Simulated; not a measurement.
Liquidus of a compound AB in a simple-solution melt, liquid-phase epitaxy and vapour pressures. Changing the growth time t. Computed by a small Python program. Command: `OMP_NUM_THREADS=1 python calculate.py 3018818 3018819 out.jsonl liq35 sweep`. One thread of a shared host (Intel(R) Xeon(R) Processor @ 2.30GHz), about 0.01 s of CPU time with the checks.

x is the atom fraction of B in the melt. The melt is a simple solution: R T ln gamma_B = W (1 - x)^2, R T ln gamma_A = W x^2, W = a + b T. The solid AB is stoichiometric.

Inputs (values chosen for the exercise, modelled on InP for the melt):
```
quantity                        value       unit
melting point T_F                1335          K
entropy of fusion S_F            58.3  J/(mol K)
interaction a                    17.7     kJ/mol
interaction slope b             -16.7  J/(mol K)
saturation temperature T         1055          K
step dT                           9.8          K
cooling rate c                    1.6      K/min
diffusivity in the melt D     2.3e-05     cm^2/s
molar volume of the melt V_L     16.9   cm^3/mol
lattice constant a0             5.869   angstrom
melt depth w                      4.6         mm
```

Growth programme: ramp cooling.

Constants: R = 8.314462618 J/(mol K); N_A = 6.02214076e+23 1/mol; k_B = 8.617333262e-05 eV/K.

Method:
- Liquidus (Vieland): f(x) = R T ln[4 x (1 - x)] + 2 W (1/2 - x)^2 + S_F (T_F - T) = 0.
- Newton steps with f' = (1 - 2x)[R T/(x (1 - x)) - 2 W], from the dilute estimate x = (1/4) exp[-(S_F (T_F - T) + W/2)/(R T)]; stop below 1e-13; f under 1e-6 shown as 0.
- dx/dT = -(df/dT)/f', df/dT = R ln[4 x (1 - x)] + 2 b (1/2 - x)^2 - S_F, f' = (1 - 2x)[R T/(x (1 - x)) - 2 W]. Concentrations: C_L = x N_A/V_L in the melt, C_S = 4/a0^3 in the solid; m = dT/dC_L.
- Semi-infinite melt (Hsieh): step d = 2 dT sqrt(D t/pi)/(C_S m); ramp d = (4/3) c sqrt(D/pi) t^(3/2)/(C_S m); supercooling is their sum. A melt of depth w can give at most w (undercooling)/(C_S m).

One run for each value:
```
growth time t (min)  thickness d (micrometre)  largest thickness from this melt (micrometre)  sqrt(D t)/w
0.1                                9.8961e-03                                     5.1513e-01      0.02554
0.22                               3.2292e-02                                     1.1333e+00      0.03788
0.49                               1.0734e-01                                     2.5242e+00      0.05653
1.1                                3.6104e-01                                     5.6665e+00      0.08470
2.4                                1.1635e+00                                     1.2363e+01      0.12511
5.4                                3.9270e+00                                     2.7817e+01      0.18766
12                                 1.3009e+01                                     6.1816e+01      0.27975
27                                 4.3905e+01                                     1.3909e+02      0.41963
60                                 1.4544e+02                                     3.0908e+02      0.62554
```

What does the table show, and why?

Over the rows, thickness d (micrometre) rises from 0.00990 to 145 (exponent d ln y / d ln x about 1.5 throughout); largest thickness from this melt (micrometre) rises from 0.515 to 309 (exponent d ln y / d ln x about 1.0 throughout); sqrt(D t)/w rises from 0.0255 to 0.626 (exponent d ln y / d ln x about 0.50 throughout). The exponent of thickness d stays at 1.5: ramp cooling.

Caution (rows 27.0, 60.0): over so large an undercooling the liquidus slope is not constant. Caution (rows 60.0): the diffusion length nears the melt depth, so the semi-infinite formula overstates the thickness.

Extremes, crossings and ranges named in words are read from the listed rows.
